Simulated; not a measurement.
Interdiffusion of a quantum well during annealing: blurred potential and shift of the confined levels. Inputs raised by 2 %, one at a time. Computed by a small Python program. Command: `OMP_NUM_THREADS=1 python calculate.py 3013905 3013906 out.jsonl qwi sens`. One thread of a shared host (Intel(R) Xeon(R) Processor @ 2.30GHz), about 0.07 s of CPU time with the checks.

A square well of width w is blurred by Fick diffusion with a constant coefficient; band offsets are linear in composition, masses are uniform, and strain and excitons are ignored.

Inputs (values chosen for the exercise, modelled on InGaAs in InP): well width w = 5.2 nm; electron mass m_e = 0.0432 m_0; hole mass m_h = 0.422 m_0; conduction offset V_c = 0.25 eV; valence offset V_v = 0.38 eV; prefactor D0 = 4.5 cm^2/s; activation energy E = 3.28 eV; anneal temperature T = 770 C; anneal time t = 73 s.

Constants: k_B = 8.617333262e-05 eV/K; hbar^2/(2 m_0) = 3.80998212 eV angstrom^2.

Method:
- D = D0 exp(-E/(k_B T)); L = sqrt(D t); share of well material at the centre erf(w/(4L)); 1 nm = 1e-7 cm.
- Temperatures in kelvin are T(C) + 273.15.
- Square well, ground state: take the lowest root of k tan(k w/2) = kappa, k^2 = E/c, kappa^2 = (V - E)/c, c = hbar^2/(2m) with hbar^2/(2 m_0) in eV angstrom^2.
- With L = sqrt(D t) and the share at the centre erf(w/(4L)). After the anneal: V(z) = V {1 - (1/2)[erf((w/2 - z)/(2L)) + erf((w/2 + z)/(2L))]}, energies counted from the original well bottom. Finite differences on 3000 points over |z| < w/2 + 6L + 25 nm; shifts are taken against the same grid with cell-averaged square steps.
- Rise of the bottom = V (1 - share at the centre). Overlap = |<electron|hole>|^2.

Runs; columns: (1) input moved; (2) from; (3) to; (4) blue shift of the transition (meV); (5) shift of the hole level (meV); (6) electron level before the anneal (meV); (7) share at the centre:
```
(1)                         (2)       (3)      (4)      (5)    (6)     (7)
base run                      -         -  213.492  154.942  101.3  0.6048
well width w (nm)           5.2     5.304  210.846  152.231   99.2  0.6142
electron mass m_e (m_0)  0.0432  0.044064  214.056  154.942  100.2  0.6048
hole mass m_h (m_0)       0.422   0.43044  213.613  155.063  101.3  0.6048
valence offset V_v (eV)    0.38    0.3876  216.714  158.164  101.3  0.6048
prefactor D0 (cm^2/s)       4.5      4.59  215.474  156.404  101.3  0.6001
anneal time t (s)            73     74.46  215.474  156.404  101.3  0.6001
```

Exponents ln(y'/y) / ln(x'/x):
```
input               blue shift of the transition  shift of the hole level  electron level before the anneal  share at the centre
well width w                              -0.630                   -0.891                            -1.039                0.777
electron mass m_e                          0.133                    0.000                            -0.518                0.000
hole mass m_h                              0.029                    0.039                             0.000                0.000
valence offset V_v                         0.756                    1.039                             0.000                0.000
prefactor D0                               0.467                    0.474                             0.000               -0.392
anneal time t                              0.467                    0.474                             0.000               -0.392
```

Among the inputs moved here: blue shift of the transition answers most in size to valence offset V_v (exponent +0.756), next to well width w (-0.630). Shift of the hole level answers most in size to valence offset V_v (exponent +1.039), next to well width w (-0.891); its exponent is below 0.0005 for electron mass m_e. Its exponent 0.000 in electron mass m_e: the two bands are independent here. Electron level before the anneal answers most in size to well width w (exponent -1.039), next to electron mass m_e (-0.518); its exponent is below 0.0005 for hole mass m_h, valence offset V_v, prefactor D0, anneal time t. Share at the centre answers most in size to well width w (exponent +0.777), next to prefactor D0 (-0.392); its exponent is below 0.0005 for electron mass m_e, hole mass m_h, valence offset V_v.

Caution (all rows): the well mass is used in the barriers too; a heavier barrier mass would lower these levels.
